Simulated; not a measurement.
Finite square well with mass mismatch (envelope functions): sweeps and comparisons. A value that a table varies takes the place of the one given here.

A square well of width L and depth V0, mass mw inside and mb outside, energies from the bottom of the well, c = hbar^2/2m0. k = sqrt(mw E/c), kappa = sqrt(mb (V0 - E)/c). psi and psi'/m are continuous at the walls (BenDaniel-Duke), so level n solves k L + 2 atan[(k/mw)/(kappa/mb)] = n pi.

Non-parabolic bands: mw is replaced by mw (1 + alpha_w E) and mb by mb (1 - alpha_b (V0 - E)), in k, kappa and the matching condition alike.

Constants: hbar^2/2m0 = 3.80998211 eV angstrom^2.

Parameters, chosen for this exercise (near those of a GaAs well in AlAs, Gamma valley only: the X edge of AlAs, about 0.2 eV up, is left out; the results hold for these values, not for the real material):
```
symbol   value                          unit      meaning
V0       0.984                          eV        barrier height
mw       0.0678                         m0        mass in the well
mb       0.147                          m0        mass in the barrier
Ls       (12, 18, 27, 40, 60, 90, 135)  angstrom  widths
L        36                             angstrom  well width
alpha_w  0.58                           1/eV      non-parabolicity in the well
alpha_b  0.51                           1/eV      non-parabolicity in the barrier
```

## Width of the well

Levels against L, beside the infinite well E1(hard) = c (pi/L)^2/mw; Pb is the probability of level 1 in the barriers; a dash marks an unbound level.

Levels:
```
L (angstrom)  bound levels  E1 (eV)  E2 (eV)  E1(hard) (eV)     Pb
12                       1   0.5154        -         3.8515  0.327
18                       1   0.3644        -         1.7118  0.193
27                       2   0.2375   0.9285         0.7608  0.103
40                       2   0.1461   0.6007         0.3466  0.050
60                       3   0.0827   0.3376         0.1541  0.022
90                       4   0.0442   0.1784         0.0685  0.009
135                      6   0.0225   0.0902         0.0304  0.003
```

What can be read from the table?

The infinite well overestimates E1 by a factor 7.47 at 12 angstrom and 1.35 at 135 angstrom. The local exponent d ln E1/d ln L goes from -0.86 (first two rows) to -1.67 (last two), towards the -2 of hard walls, as Pb falls from 0.327 to 0.003. E2 - E1 is largest at 27 angstrom of the widths listed. Non-parabolicity, which grows with the level, already counts at a few tenths of an eV, and levels above about 0.5 eV lie beyond a parabolic band.

## Levels of description

The same well five ways. mb = mw: the barrier takes the mass of the well. psi' continuous: kappa holds mb but the condition drops the masses, k L + 2 atan(k/kappa) = n pi. The last column is measured against BenDaniel-Duke.

Levels (eV):
```
model                E1      E2      E3  E1 - E1(BDD) (meV)
infinite walls   0.4279  1.7118  3.8515               260.5
mb = mw          0.2075  0.7503       -                40.0
BenDaniel-Duke   0.1675  0.6872       -                 0.0
psi' continuous  0.2478  0.8129       -                80.4
non-parabolic    0.1863  0.6073       -                18.8
```

What does this show, and why?

Hard walls put E1 260.5 meV too high. Ignoring the mass step moves it by +40.0 meV and the wrong matching by +80.4 meV: with mb/mw = 2.17, continuity of psi'/m lets the slope outside be 2.17 times the slope inside, which acts like a softer wall. Non-parabolicity shifts E1 by +18.8 meV, the balance of a heavier mass in the well, which lowers it, and a lighter mass deep in the barrier, which hardens the wall. Among the finite wells the largest departure in E1 is that of the model 'psi' continuous'.

## What each parameter does

Parabolic bands. Pb is the probability of level 1 in the barriers, (A^2/kappa)/(A^2/kappa + L/2 + sin(kL)/(2k)) with A = cos(kL/2). Each row changes one parameter from the base and keeps the others.

Results:
```
case             E1 (eV)  bound levels      Pb  V0 - E1 (eV)
base              0.1675             2  0.0615        0.8165
L = 40 angstrom   0.1461             2  0.0504        0.8379
V0 = 1.132 eV     0.1760             2  0.0539        0.9560
mw = 0.0746 m0    0.1619             2  0.0570        0.8221
mb = 0.1837 m0    0.1564             2  0.0591        0.8276
```

What can be read from the table?

The largest shifts from the base row, up to three for each result and ties (the steps differ in size, so this ranks the rows, not the parameters). E1 (eV): L -0.0214, mb -0.0111, V0 +0.0085. bound levels: unchanged at the printed digits by L, V0, mw and mb. Pb: L -0.0111, V0 -0.0076, mw -0.0045. V0 - E1 (eV): V0 +0.1395, L +0.0214, mb +0.0111.

Computed by a small Python program: `OMP_NUM_THREADS=1 python calculate.py 1252454 1252455 out.jsonl` (the numbers bound the seed that draws the inputs); one thread of a shared host (Intel(R) Xeon(R) Processor @ 2.30GHz), about 0.01 s for the whole set of steps.
